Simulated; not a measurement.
# From one set of inputs to another, one input at a time

Model: X-ray photoelectron analysis of a thin oxide on a semiconductor: attenuation lengths, thickness, angle series and band offsets. Computed by a small Python program. Command: `OMP_NUM_THREADS=1 python calculate.py 3114195 3114196 out.jsonl xps ladder`. One thread of a shared host (Intel(R) Xeon(R) Processor @ 2.30GHz), about 0.01 s of CPU time with the checks.

The same element is seen in the oxide and in the substrate, at nearly the same kinetic energy; films are flat and uniform, and the work function is ignored.

The inputs printed are set A. Set A is modelled on SiO2 on silicon; the values taken over come from a set modelled on SiO2 on 4H-SiC. Inputs not listed in the table keep their values of set A, so the rows need not describe a real material.

Inputs (values chosen for the exercise, modelled on SiO2 on silicon):

| quantity | value | unit |
|---|---|---|
| photon energy | 1486.6 | eV |
| binding energy of the core level | 99.4 | eV |
| oxide density | 2.19 | g/cm^3 |
| oxide formula mass | 60.08 | g/mol |
| valence electrons per oxide formula | 16 | - |
| oxide gap | 9.01 | eV |
| substrate density | 2.33 | g/cm^3 |
| substrate formula mass | 28.09 | g/mol |
| valence electrons per substrate formula | 4 | - |
| substrate gap | 1.12 | eV |
| oxide thickness d | 3.7 | nm |
| emission angle from the normal | 55 | degrees |
| attenuation length over inelastic mean free path | 0.93 | - |
| carbon overlayer | 0.69 | nm |
| valence band offset used to make the data | 4.68 | eV |
| core level less valence band top, substrate | 98.97 | eV |
| core level less valence band top, thick oxide | 98.5 | eV |
| field in the oxide | 0.055 | MV/cm |

Method:
- TPP-2M: lambda = E/(E_p^2 [b ln(c E) - C/E + D/E^2]) in angstrom, E_p = 28.8 sqrt(N_v rho/M), b = -0.10 + 0.944/sqrt(E_p^2 + E_g^2) + 0.069 rho^0.1, c = 0.191/sqrt(rho), U = N_v rho/M, C = 1.97 - 0.91 U, D = 53.4 - 20.8 U, with E = photon energy less binding energy in eV.
- Attenuation length L = factor x lambda.
- R_0 = (rho_o/M_o) L_o/((rho_s/M_s) L_s); peak ratio R = I_ox/I_sub = R_0 [exp(d/(L_o cos theta)) - 1]; hence d = L_o cos theta ln(1 + R/R_0). A carbon layer weakens both peaks alike, by exp(-d_C/(L_o cos theta)) if its L is taken equal to L_o. This R_0 leaves out intrinsic losses from the substrate peak, so calibrated values can be larger.
- Valence band offset = (E_core - E_v)(substrate) - (E_core - E_v)(oxide) + (core level separation at the interface, oxide less substrate). The separation is made here from the given offset; a uniform field F that raises the binding energy towards the surface shifts the oxide peak by e F <z>, <z> = d/(1 - exp(-x)) - d/x, x = d/(L_o cos theta), being the mean distance from the interface. Conduction band offset = oxide gap - substrate gap - valence band offset.

Each row keeps all changes above it:

| input moved | from | to | ratio R | R_0 | apparent valence band offset (eV) |
|---|---|---|---|---|---|
| set A | - | - | 2.724 | 0.55572 | 4.6930 |
| attenuation length over inelastic mean free path | 0.93 | 0.92 | 2.788 | 0.55572 | 4.6931 |
| oxide thickness d (nm) | 3.7 | 6.7 | 13.770 | 0.55572 | 4.7070 |
| oxide gap (eV) | 9.01 | 9.07 | 13.682 | 0.55722 | 4.7070 |
| field in the oxide (MV/cm) | 0.055 | 0.32 | 13.682 | 0.55722 | 4.8370 |
| photon energy (eV) | 1486.6 | 1253.6 | 23.037 | 0.55799 | 4.8423 |
| oxide density (g/cm^3) | 2.19 | 2.25 | 24.088 | 0.56974 | 4.8426 |
| emission angle from the normal (degrees) | 55 | 30 | 6.339 | 0.56974 | 4.8278 |

Which inputs carry the difference?

Ratio R goes from 2.72 to 6.34, a factor 2.33 in all. The largest single move comes from oxide thickness d (a factor 4.94), and emission angle from the normal works against it (a factor 0.263). R_0 goes from 0.556 to 0.570, a factor 1.025 in all. The largest single move comes from oxide density (a factor 1.021). Apparent valence band offset goes from 4.69 to 4.83, a factor 1.029 in all. The largest single move comes from field in the oxide (a factor 1.028), and emission angle from the normal works against it (a factor 0.9969). The single moves hold for this order of the switches; the total does not depend on the order.

Extremes, crossings and ranges named in words are read from the listed rows.
